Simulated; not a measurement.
Changing the HCl per H2 in the feed y_h: gas equilibrium in the Si-H-Cl system over solid silicon: deposition, etching and selectivity. Computed by a small Python program. Command: `OMP_NUM_THREADS=1 python calculate.py 3021162 3021163 out.jsonl sicl sweep`. One thread of a shared host (Intel(R) Xeon(R) Processor @ 2.30GHz), about 0.4 s of CPU time with the checks.

Ideal gas over pure silicon; species H2, HCl, SiCl4, SiHCl3, SiH2Cl2, SiCl2; Cl2 and SiH4 are negligible. Pressures in bar.

Inputs (values chosen for the exercise, modelled on the Si-H-Cl system):

| quantity | value | unit |
|---|---|---|
| temperature T | 1170 | K |
| pressure p | 0.03 | bar |
| source per H2 in the feed y_s | 0.005 | - |
| start: log10 p(HCl)/bar | -1.5 | - |
| largest number of steps | 60 | - |

Silicon source: SiH2Cl2.

dH of formation from Si, H2, Cl2 (kJ/mol): HCl -94.7, SiCl4 -659.3, SiHCl3 -501, SiH2Cl2 -324.8, SiCl2 -171.2

dS of formation (J/(mol K)): HCl 6.08, SiCl4 -125, SiHCl3 -101, SiH2Cl2 -93.1, SiCl2 35.9

Constants: R = 8.314462618 J/(mol K).

Method:
- Per H2: Cl = 2 y_s + y_h, H = 2 + 2 y_s + y_h, Si = y_s. Cl/H is conserved; Si/Cl is not.
- K_i = exp[-(dH_i - T dS_i)/(R T)]. Eliminating Cl2 with HCl, a species SiH_a Cl_c has p = K_i K_HCl^(-c) p(HCl)^c p(H2)^((a - c)/2) =: Q_i p(HCl)^c p(H2)^((a - c)/2).
- Two unknowns: for a trial p(HCl), p(H2) follows from the sum of pressures = p; the residual is r = log10[(sum c p)/(2 p(H2) + sum a p)] - log10(Cl/H), the sums running over all species with c chlorine and a hydrogen atoms, HCl included.
- Newton steps in log10 p(HCl) with a backward difference of 1e-6; where no p(H2) fits (a dash) the trial is lowered by 0.5 and later steps stay below it, by halving; the larger root for p(H2) is taken; stop at |r| < 1e-10.
- (Si/Cl) in equilibrium = sum of silicon species/(sum c p). Yield = 1 - (Si/Cl)eq/(Si/Cl)feed: positive for deposition, negative for etching. The feed is at the boundary when y_s/(Cl per H2) equals the equilibrium ratio.

One run for each value:

| HCl per H2 in the feed y_h | equilibrium yield | Si/Cl in equilibrium | Si/Cl in the feed | share of chlorine as HCl |
|---|---|---|---|---|
| 0.0010 | 0.923 | 0.0352 | 0.4545 | 0.9187 |
| 0.0019 | 0.909 | 0.0383 | 0.4202 | 0.9108 |
| 0.0038 | 0.877 | 0.0447 | 0.3623 | 0.8938 |
| 0.0073 | 0.805 | 0.0563 | 0.2890 | 0.8623 |
| 0.0140 | 0.631 | 0.0768 | 0.2083 | 0.8036 |
| 0.0270 | 0.193 | 0.1091 | 0.1351 | 0.7045 |
| 0.0530 | -0.897 | 0.1506 | 0.0794 | 0.5660 |
| 0.1000 | -3.142 | 0.1883 | 0.0455 | 0.4283 |
| 0.2000 | -8.239 | 0.2200 | 0.0238 | 0.2999 |

Over the rows, equilibrium yield falls from 0.923 to -8.24; Si/Cl in equilibrium rises from 0.0352 to 0.220 (exponent d ln y / d ln x 0.13 between the first rows and 0.22 between the last); Si/Cl in the feed falls from 0.455 to 0.0238 (exponent d ln y / d ln x -0.12 between the first rows and -0.93 between the last). Added HCl lowers Si/Cl of the feed, which meets that of the equilibrium between y_h = 0.027 and 0.053, the boundary between growth and etching.
